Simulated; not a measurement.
# Inputs raised by 10 %, one at a time

Model: heavy doping: band filling, gap narrowing, band tails and the effective intrinsic density. Computed by a small Python program. Command: `OMP_NUM_THREADS=1 python calculate.py 3017645 3017646 out.jsonl gapnarrow sens`. One thread of a shared host (Intel(R) Xeon(R) Processor @ 2.30GHz), about 0.06 s of CPU time with the checks.

An n-type crystal above its Mott density, with all dopants ionised: n = N_D - N_A, ionised centres N_I = N_D + N_A. Valleys are taken as spherical with mass m_e.

Inputs (values chosen for the exercise, modelled on ZnSe):

| quantity | value | unit |
|---|---|---|
| gap E_g | 2.66 | eV |
| electron mass m_e | 0.156 | m_0 |
| valleys M_c | 1 | - |
| hole mass m_h | 0.738 | m_0 |
| dielectric constant eps | 8.87 | - |
| donor density N_D | 4e+18 | cm^-3 |
| compensation ratio N_A/N_D | 0.1 | - |
| temperature T | 150 | K |

Conduction band: non-parabolic (Kane).

Constants: a_0 = 0.529177210903 angstrom; Ry = 13.605693123 eV; k_B = 8.617333262e-05 eV/K; hbar^2/(2 m_0) = 3.80998212 eV angstrom^2; e = 1.602176634e-19 C; eps_0 = 8.8541878128e-12 F/m; e^2/(4 pi eps_0) = 14.39964548 eV angstrom.

Method:
- n = N_D (1 - ratio); Ry* = Ry m_e/eps^2, a* = a_0 eps/m_e; r_s = (3/(4 pi n))^(1/3)/a*; k_F = (3 pi^2 n/M_c)^(1/3); Mott density (0.26/a*)^3.
- n = M_c (1/(2 pi^2)) (m_e/(hbar^2/2m_0))^(3/2) int sqrt(E (1 + aE)) (1 + 2 aE) f dE with a = (1 - m_e)^2/E_g, f = 1/(1 + exp((E - E_F)/k_B T)); trapezoid rule in t = sqrt(E/k_B T), step 0.02 up to 12; E_F by bisection from the band edge.
- At T = 0, E_F (1 + a E_F) = (hbar^2/2m_0) k_F^2/m_e; dn/dE_F uses f (1 - f)/k_B T in place of f.
- Screening: q^2 = (e/(eps eps_0)) dn/dE_F. Exchange lowers the conduction band by (1/pi) k_F e^2/(4 pi eps_0 eps) (T = 0 Hartree-Fock at k_F, taken as a rigid shift). Screening raises the valence band by (q/2) e^2/(4 pi eps_0 eps) (static Coulomb hole). The narrowing is the sum; electron correlation and carrier-ion shifts are left out. Root-mean-square potential of randomly placed ions: V_rms = (e^2/(4 pi eps_0 eps)) sqrt(2 pi N_I/q).
- Absorption edge of a direct gap, from the valence band at k_F (T = 0 value) to the Fermi level: E_g - narrowing + E_F + (hbar^2/2m_0) k_F^2/m_h, k_F = (3 pi^2 n)^(1/3); the shift is the edge less E_g. n p/n_i^2 = exp(narrowing/k_B T) x (n/N) exp(-E_F/k_B T), N being the limit of n exp(-E_F/k_B T) far below the edge (taken at E_F = -12 k_B T); apparent narrowing = k_B T ln(n p/n_i^2).

Runs:

| input moved | from | to | E_F above the band edge (meV) | gap narrowing (meV) | screening length 1/q (angstrom) | apparent narrowing (meV) |
|---|---|---|---|---|---|---|
| base run | - | - | 51.138 | 60.313 | 22.666 | 33.371 |
| donor density N_D (cm^-3) | 4e+18 | 4.4e+18 | 54.833 | 61.850 | 22.203 | 32.445 |
| electron mass m_e (m_0) | 0.156 | 0.1716 | 45.985 | 61.747 | 21.793 | 38.116 |
| dielectric constant eps | 8.87 | 9.757 | 51.138 | 53.315 | 23.772 | 26.373 |
| temperature T (K) | 150 | 165 | 50.456 | 60.070 | 22.820 | 34.179 |
| hole mass m_h (m_0) | 0.738 | 0.8118 | 51.138 | 60.313 | 22.666 | 33.371 |
| gap E_g (eV) | 2.66 | 2.926 | 51.227 | 60.271 | 22.693 | 33.255 |

Exponents ln(y'/y) / ln(x'/x):

| input | E_F above the band edge | gap narrowing | screening length 1/q | apparent narrowing |
|---|---|---|---|---|
| donor density N_D | 0.732 | 0.264 | -0.216 | -0.295 |
| electron mass m_e | -1.115 | 0.246 | -0.412 | 1.395 |
| dielectric constant eps | 0.000 | -1.294 | 0.500 | -2.469 |
| temperature T | -0.141 | -0.042 | 0.071 | 0.251 |
| hole mass m_h | 0.000 | 0.000 | 0.000 | 0.000 |
| gap E_g | 0.018 | -0.007 | 0.012 | -0.037 |

Which inputs matter most for each result?

Among the inputs moved here: E_F above the band edge answers most in size to electron mass m_e (exponent -1.115), next to donor density N_D (+0.732); its exponent is below 0.0005 for dielectric constant eps, hole mass m_h. gap narrowing answers most in size to dielectric constant eps (exponent -1.294), next to donor density N_D (+0.264); its exponent is below 0.0005 for hole mass m_h. Screening length 1/q answers most in size to dielectric constant eps (exponent +0.500), next to electron mass m_e (-0.412); its exponent is below 0.0005 for hole mass m_h. Apparent narrowing answers most in size to dielectric constant eps (exponent -2.469), next to electron mass m_e (+1.395); its exponent is below 0.0005 for hole mass m_h.

Caution (all rows): r_s is above 1.2, where these high-density terms are rough.
